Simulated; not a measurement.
Worked calculation: six-band k.p model of the valence band of a wurtzite crystal. Values are carried at full precision from step to step, so a last printed digit may differ when a step is redone from the rounded ones.

At k = 0: E1 = D1c + D2c + Te + Le (pure HH); E2, E3 = Le + u +/- sqrt(u^2 + 2 D3c^2), u = (D1c - D2c + Te)/2, D1c = Dcr, D2c = D3c = Dso/3. The weight of LH in state 2 is fL = (E2 - Le)^2/((E2 - Le)^2 + 2 D3c^2). Relative strengths of transitions to the conduction band: for E perpendicular to c (TE) 1/2, fL/2, (1 - fL)/2; for E along c (TM) 0, 1 - fL, fL, with one momentum element for both directions.

Constants: hc = 1239.841984 eV nm; hbar^2/2m0 = 3.80998211 eV angstrom^2.

Values chosen for the exercise (near those of AlN; the results hold for these values, not for the real material):
```
symbol  value    unit        meaning
Dcr     -0.178   eV          crystal-field splitting
Dso     0.019    eV          spin-orbit splitting
e_par   -0.0029              exx = eyy of a c-plane layer
D1      -17.52   eV
D2      8.15     eV
D3      8.53     eV
D4      -3.79    eV
C13     111      GPa
C33     389      GPa
Eg      6.297    eV          direct gap at Gamma from the top of the unstrained valence band
a1      -3.52    eV          gap potential along c
a2      -12.24   eV          gap potential in the plane
A1      -3.79
A2      -0.26
A3      3.45
A4      -1.35
A5      -1.3
A6      -1.15
kt      0.063    1/angstrom  in-plane wave vector
kz      0        1/angstrom  wave vector along c
kmax    0.15     1/angstrom  end of the path
```

## Edges without strain

Set Le = Te = 0.

E1, E2, E3 without strain (eV): [-0.1717, 0.0004, -0.1848]

fL = 0.0023

edges from the top (eV): [-0.1721, 0.0000, -0.1852]

The top is state 2, 100 % CH, which favours TM light.

## Strain terms

Strain of a c-plane layer: exx = eyy = e_par, ezz = -2 (C13/C33) e_par; Le = D1 ezz + D2 (exx + eyy), Te = D3 ezz + D4 (exx + eyy).

Form ezz, Le and Te.

ezz = 0.001655
Le (strain shift of all three valence states) = -0.07627 eV
Te (further shift of HH and LH) = 0.03610 eV

## Edges and polarisation under strain

Use Le and Te.

E1, E2, E3 under strain (eV): [-0.2118, -0.0757, -0.2250]

fL = 0.0036

Relative strengths:
```
state     TE     TM
1      0.500  0.000
2      0.002  0.996
3      0.498  0.004
```

The top is state 2, 100 % CH, which favours TM light; the next state lies 136.1 meV lower.

## Transition energies

Conduction edge: Ec = (top of the unstrained valence band) + Eg + (a1 + D1) ezz + (a2 + D2)(exx + eyy).

Ec minus each strained valence edge (state 1 is HH, states 2 and 3 are mixtures of LH and CH); wavelength hc/E of the lowest.

Ec = 6.2863 eV

transitions to states 1, 2, 3 (eV): [6.4982, 6.3621, 6.5114]

wavelength = 194.9 nm

Strain moves the lowest transition by +65 meV.

## The block at one k

Block form of the six-band Hamiltonian (electron energies, z along c, kt the in-plane wave vector, c0 = hbar^2/2m0): H = [[F, K, -iW], [K, G, D - iW], [iW, D + iW, L]] in the basis HH, LH, CH; the other block is its conjugate and has the same levels. F = D1c + D2c + L + T, G = D1c - D2c + L + T, D = sqrt(2) D3c, with D1c = Dcr, D2c = D3c = Dso/3; L = c0 (A1 kz^2 + A2 kt^2) + Le, T = c0 (A3 kz^2 + A4 kt^2) + Te, K = c0 A5 kt^2, W = c0 A6 kt kz. The zero of energy is the CH state without spin-orbit coupling and strain; the term linear in k is left out.

Fill in the matrix.

H(k) (eV), rows HH, LH, CH and columns alike:
```
[[-0.2362, -0.0197, 0],
 [-0.0197, -0.2488, 0.0090],
 [0, 0.0090, -0.0802]]
```

## Levels and weights

H is one of the two 3 x 3 blocks into which the six-band matrix falls, in the basis HH, LH, CH of the unmixed zone-centre states. Diagonalise it.

levels from the top (eV): [-0.0797, -0.2221, -0.2635]

weights, rows HH, LH, CH; columns top, second, third:
```
[[0.000, 0.659, 0.341],
 [0.003, 0.340, 0.657],
 [0.997, 0.001, 0.002]]
```

## Bands in the plane and along c

Six points from 0 to kmax each way.

Levels (eV):
```
|k| (1/angstrom)  top, in plane   second    third  top, along c  second, along c  third, along c
0.000                   -0.0757  -0.2118  -0.2250       -0.0757          -0.2118         -0.2250
0.030                   -0.0766  -0.2160  -0.2319       -0.0887          -0.2130         -0.2263
0.060                   -0.0793  -0.2215  -0.2595       -0.1275          -0.2165         -0.2300
0.090                   -0.0838  -0.2275  -0.3087       -0.1914          -0.2223         -0.2368
0.120                   -0.0901  -0.2351  -0.3783       -0.2305          -0.2413         -0.2861
0.150                   -0.0982  -0.2448  -0.4679       -0.2410          -0.2531         -0.4017
```

Along c the HH state has the mass -1/(A1 + A3) = 2.94 and the CH state -1/A1 = 0.264; in the plane, far from the edge, the masses tend to -1/(A2 + A4 - A5) = 3.23, -1/(A2 + A4 + A5) = 0.344 and -1/A2 = 3.85.

## Checks

- Closed-form edges against the diagonalisation at k = 0: they agree to 1e-10 or better.

(a small program, `OMP_NUM_THREADS=1 python calculate.py 1081399 1081400 out.jsonl`, Intel(R) Xeon(R) Processor @ 2.30GHz, 1 thread, shared host, about 0.01 s.)
